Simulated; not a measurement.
# Interface traps by the conductance method, a continuum of levels, step by step

A small program, `OMP_NUM_THREADS=1 python calculate.py 2030164 2030165 out.jsonl`; Intel Xeon 2.30GHz, shared host, one thread, about 0.02 s. Printed values are rounded.

MOS capacitor on an n-type substrate; psi is the band bending, negative in depletion; only majority carriers are counted. The traps exchange electrons with the conduction band; their admittance lies in parallel with Cd, and that pair in series with Cox and Rs. w = 2 pi f.

Parameters, values chosen for the exercise; band and dielectric values close to those of In0.53Ga0.47As: temperature T = 250 K; relative permittivity eps_r = 13.8; donor density Nd = 1.6e16 cm^-3; equivalent oxide thickness EOT = 8.9 nm; band bending psi ps = -0.161 V; capture cross-section for electrons sn = 1.8e-15 cm^2; thermal velocity vth = 5.3e7 cm/s; interface trap density Dit = 6.7e12 cm^-2 eV^-1; series resistance times area Rs = 0 ohm cm^2; signal frequency f = 63000 Hz.

Constants: q = 1.602176634e-19 C, kB = 1.380649e-23 J/K, Vt = kB T/q, eps0 = 8.8541878128e-14 F/cm where lengths are in cm. Results are converted to the units shown.

Range of the model: In a narrow-gap semiconductor minority carriers respond as well once the bending nears the inversion point; they are left out.

## Capacitances and time constant

Cox = 3.9 eps0/EOT, LD = sqrt(eps0 eps_r Vt/(q Nd)), u = psi/Vt, Cd = (eps0 eps_r/(sqrt(2) LD)) |exp(u) - 1|/sqrt(exp(u) - u - 1); ns = Nd exp(u); tau = 1/(sn vth ns), Cit = q Dit (Dit per eV).

Cox = 387.992 nF/cm^2
Cd = 105.908 nF/cm^2
ns = 9.08872e12 cm^-3
tau = 1.15332e-6 s
Cit = 1073.46 nF/cm^2

## Parallel conductance and capacitance

With x = w tau: Gp/w = Cit ln(1 + x^2)/(2 x), Cp = Cd + Cit arctan(x)/x.

x = 0.456530
Gp/w = 222.570 nF/cm^2
Cp = 1112.92 nF/cm^2

The peak of Gp/w lies at x = 1.98 with the height 0.402 Cit; this frequency gives 0.207 Cit.

## What the bridge reads

Z = Rs + 1/(i w Cox) + 1/(Gp + i w Cp); the bridge reads 1/Z = Gm + i w Cm.

Cm = 289.853 nF/cm^2
Gm/w = 14.5531 nF/cm^2

## Extraction from the readings

Ignoring Rs: Gp/w = w Cox^2 Gm/[Gm^2 + w^2 (Cox - Cm)^2].

extracted Gp/w = 222.570 nF/cm^2

With Rs = 0 this returns Gp/w exactly.
